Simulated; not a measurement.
Silicon, its oxide and volatile SiO: active and passive oxidation, oxide removal in vacuum and hydrogen: one step, computed by a small program. Command: `OMP_NUM_THREADS=1 python calculate.py 3030805 3030806 out.jsonl sioeq walk`. One thread of a shared host (Intel(R) Xeon(R) Processor @ 2.30GHz), about 0.01 s of CPU time with the checks.

Ideal gases, pure solids, standard pressure 1e5 Pa; N_Si = 49.9 atoms/nm^3, N_ox = 22.1 SiO2/nm^3, masses SiO 44.085 u and O2 31.998 u.

Task: SiO pressure over Si and SiO2. At the Si/SiO2 contact p_eq(SiO) = 1e5 Pa x exp[-(dH - T dS)/(2 R T)]. Free evaporation: flux = alpha p_eq/sqrt(2 pi M k_B T); two SiO remove one SiO2, so the oxide thins at flux/(2 N_ox).

Inputs (values chosen for the exercise, modelled on the Si-O-H system): dH of Si + SiO2 -> 2 SiO(g) = 681.8 kJ/mol; dS of Si + SiO2 -> 2 SiO(g) = 334 J/(mol K); temperature T = 1440 K; oxide thickness d = 2.2 nm; evaporation coefficient alpha of SiO = 0.012.

Constants: R = 8.314462618 J/(mol K); u = 1.6605390666e-27 kg; k_B = 1.380649e-23 J/K.

Give: p_eq(SiO); evaporation flux; thinning rate; time to remove the oxide in vacuum.

Result:

p_eq(SiO) = 22.77 Pa

evaporation flux = 2858 1/(nm^2 s)

thinning rate = 64.66 nm/s

time to remove the oxide in vacuum = 0.03403 s

p_eq rises a decade for each 116 K. Caution: real oxides go by voids that nucleate and spread, which takes longer than uniform thinning.
